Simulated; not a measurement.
# Inputs raised by 10 %, one at a time

Model: Schottky barrier with interface states (Cowley-Sze model), image lowering and contact resistance. Computed by a small Python program. Command: `OMP_NUM_THREADS=1 python calculate.py 3018098 3018099 out.jsonl pinning sens`. One thread of a shared host (Intel(R) Xeon(R) Processor @ 2.30GHz), about 0.02 s of CPU time with the checks.

An n-type semiconductor under a metal. The barrier lies between the Schottky-Mott limit phi_M - chi and the Bardeen limit E_g - E_n, E_n being the neutrality level of the interface states; the space-charge term of the full Cowley-Sze expression is left out.

Inputs (values chosen for the exercise, with gap, mass and screening modelled on ZnSe): gap E_g = 2.73 eV; electron affinity chi = 4.13 eV; metal work function phi_M = 4.6 eV; neutrality level E_n above the valence band = 1.43 eV; interface-state density D = 3.7e+14 cm^-2 eV^-1; dipole layer thickness delta = 0.58 nm; dipole layer constant eps_i = 1; dielectric constant eps_s = 9.18; electron mass m_e = 0.144 m_0; valleys M_c = 1; donor density N = 3.4e+15 cm^-3; temperature T = 300 K; reverse bias V_r = 1.3 V.

Pinning factor from: interface states.

Constants: e = 1.602176634e-19 C; eps_0 = 8.8541878128e-12 F/m; k_B = 8.617333262e-05 eV/K; m_0 = 9.1093837015e-31 kg; k_B = 1.380649e-23 J/K; h = 6.62607015e-34 J s; hbar = 1.054571817e-34 J s.

Method:
- S = 1/(1 + e^2 D delta/(eps_i eps_0)); for D per eV, e^2 D is the number e x D in SI units, with 1 cm^-2 = 1e4 m^-2.
- phi_B = S (phi_M - chi) + (1 - S)(E_g - E_n); the hole barrier is E_g - phi_B.
- N_c = 2 M_c (2 pi m_e k_B T/h^2)^(3/2); xi = E_c - E_F solves N = N_c F_1/2(-xi/k_B T) (bisection; full ionisation).
- F_1/2(eta) = (2/sqrt(pi)) int_0^infinity sqrt(x)/(1 + exp(x - eta)) dx, by the trapezoid rule in t = sqrt(x) with step 0.02 up to t = 12 (for eta < -12 by exp(eta) - exp(2 eta)/2^(3/2)).
- V_bi = phi_B - xi; W = sqrt(2 eps_s eps_0 (V_bi + V_r - k_B T/e)/(e N)); field at the metal E_m = e N W/(eps_s eps_0); image lowering sqrt(e E_m/(4 pi eps_s eps_0)).
- A* = 4 pi e m_e M_c k_B^2/h^3 (a simple valley count); J_s = A* T^2 exp(-phi/k_B T).
- J_0 uses phi_B; the reverse current uses phi_B less the image lowering, times 1 - exp(-V_r/k_B T).
- E_00 = (e hbar/2) sqrt(N/(m_e eps_s eps_0)), E_0 = E_00 coth(E_00/k_B T); scaling form of the contact resistivity rho_c = (k_B/(e A* T)) exp(phi_B/E_0), which is the thermionic result when E_00 << k_B T and keeps only the leading exponential of tunnelling when E_00 >> k_B T; image lowering is left out of it.

Runs; columns: (1) input moved; (2) from; (3) to; (4) barrier phi_B (eV); (5) thermionic reverse current (A/cm^2); (6) contact resistivity rho_c (ohm cm^2); (7) depletion width W (nm):
```
(1)                                                   (2)       (3)    (4)        (5)        (6)    (7)
base run                                                -         -  1.279  1.601e-15  5.007e+13  846.0
metal work function phi_M (eV)                        4.6      5.06  1.291  1.026e-15  7.825e+13  848.0
electron affinity chi (eV)                           4.13     4.543  1.269  2.388e-15  3.353e+13  844.2
neutrality level E_n above the valence band (eV)     1.43     1.573  1.140  3.459e-13  2.284e+11  821.0
interface-state density D (cm^-2 eV^-1)           3.7e+14  4.07e+14  1.281  1.491e-15  5.378e+13  846.3
dipole layer thickness delta (nm)                    0.58     0.638  1.281  1.491e-15  5.378e+13  846.3
reverse bias V_r (V)                                  1.3      1.43  1.279  1.626e-15  5.007e+13  868.6
dielectric constant eps_s                            9.18    10.098  1.279  1.479e-15  5.017e+13  887.3
```

Exponents ln(y'/y) / ln(x'/x):
```
input                                        barrier phi_B  thermionic reverse current  contact resistivity rho_c  depletion width W
metal work function phi_M                            0.094                      -4.672                      4.685              0.025
electron affinity chi                               -0.085                       4.195                     -4.206             -0.023
neutrality level E_n above the valence band         -1.211                      56.400                    -56.555             -0.314
interface-state density D                            0.015                      -0.749                      0.751              0.004
dipole layer thickness delta                         0.015                      -0.749                      0.751              0.004
reverse bias V_r                                     0.000                       0.161                      0.000              0.277
dielectric constant eps_s                            0.000                      -0.835                      0.021              0.500
```

Among the inputs moved here: barrier phi_B answers most in size to neutrality level E_n above the valence band (exponent -1.211), next to metal work function phi_M (+0.094); its exponent is below 0.0005 for reverse bias V_r, dielectric constant eps_s. Thermionic reverse current answers most in size to neutrality level E_n above the valence band (exponent +56.400), next to metal work function phi_M (-4.672). Contact resistivity rho_c answers most in size to neutrality level E_n above the valence band (exponent -56.555), next to metal work function phi_M (+4.685); its exponent is below 0.0005 for reverse bias V_r. Depletion width W answers most in size to dielectric constant eps_s (exponent +0.500), next to neutrality level E_n above the valence band (-0.314).
